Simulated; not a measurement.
Composition and lattice constants: virtual-crystal alloy A(1-x)B(x) in sp3s* tight binding.

sp3s* tight binding, nearest neighbours only: anion (a) at 0, cation (c) at a/4 (1,1,1), orbitals s, px, py, pz, s* on each; k in units of 2 pi/a. With phases e_j = exp(i (pi/2) k.n_j) for n = (1,1,1), (1,-1,-1), (-1,1,-1), (-1,-1,1): g0 = (e1+e2+e3+e4)/4, g1 = (e1+e2-e3-e4)/4, g2 = (e1-e2+e3-e4)/4, g3 = (e1-e2-e3+e4)/4. The diagonal holds the levels Esa, Epa, Exa (s*) and Esc, Epc, Exc. Anion-cation block: <sa|sc> = Vss g0; <sa|xc> = Vsapc g1; <xa|sc> = -Vscpa g1; <xa|xc> = Vxx g0; <xa|yc> = <ya|xc> = Vxy g3, <xa|zc> = <za|xc> = Vxy g2, <ya|zc> = <za|yc> = Vxy g1; <s*a|xc> = Vxapc g1; <xa|s*c> = -Vpaxc g1; y and z take g2 and g3 in place of g1; s-s* and s*-s* vanish.

Virtual crystal: a(x) = (1 - x) aA + x aB (Vegard); the six levels are averaged linearly; the seven couplings follow Harrison's rule, V(x) a(x)^2 = (1 - x) V_A aA^2 + x V_B aB^2. No spin-orbit coupling and no disorder. Gaps are measured from the top of the valence band at Gamma; the Delta value is the minimum on (kx,0,0) for kx from 0.5 to 1.

Inputs chosen for the exercise (A near a published set for GaAs, B for AlAs; such sets place X and L only to about 0.5 eV; shifted at random, so the results belong to these values and not to a real crystal):
- aA = 5.65 angstrom (lattice constant of A)
- aB = 5.666 angstrom (of B)
- pA = (-8.348, 1.039, -2.654, 3.659, 8.571, 6.728, -6.451, 1.953, 5.09, 4.467, 5.804, 4.825, 4.795) eV (order Esa, Epa, Esc, Epc, Exa, Exc, Vss, Vxx, Vxy, Vsapc, Vscpa, Vxapc, Vpaxc)
- pB = (-7.546, 0.984, -1.164, 3.579, 7.463, 6.705, -6.655, 1.88, 4.295, 5.116, 5.517, 4.536, 4.995) eV (the same for B)
- x = 0.27 (fraction of B)

Gaps of the alloy.

Results for these values:

| case | gap Gamma (eV) | gap Delta (eV) | gap L (eV) | kx of the Delta minimum |
|---|---|---|---|---|
| base | 1.9507 | 2.0991 | 1.9651 | 1.000 |

What happens to each result for x = 0.22, all else kept?

Answer: gap Gamma falls from 1.9507 to 1.8770; gap Delta falls from 2.0991 to 2.0861; gap L falls from 1.9651 to 1.9150; kx of the Delta minimum does not change at the printed digits.

The same for each parameter in turn:

| case | gap Gamma (eV) | gap Delta (eV) | gap L (eV) | kx of the Delta minimum |
|---|---|---|---|---|
| base | 1.9507 | 2.0991 | 1.9651 | 1.000 |
| x = 0.22 | 1.8770 | 2.0861 | 1.9150 | 1.000 |
| aA = 5.763 angstrom | 1.9501 | 2.0951 | 1.9626 | 1.000 |
| aB = 5.553 angstrom | 1.9501 | 2.0951 | 1.9625 | 1.000 |

The lattice constants enter only through the weights of the couplings. L and Delta lie within 0.15 eV, closer than these parameter sets can order them.

Run: a small program, `OMP_NUM_THREADS=1 python calculate.py 1482527 1482528 out.jsonl`; Intel(R) Xeon(R) Processor @ 2.30GHz, one thread, shared host; about 0.07 s of CPU time with all checks.
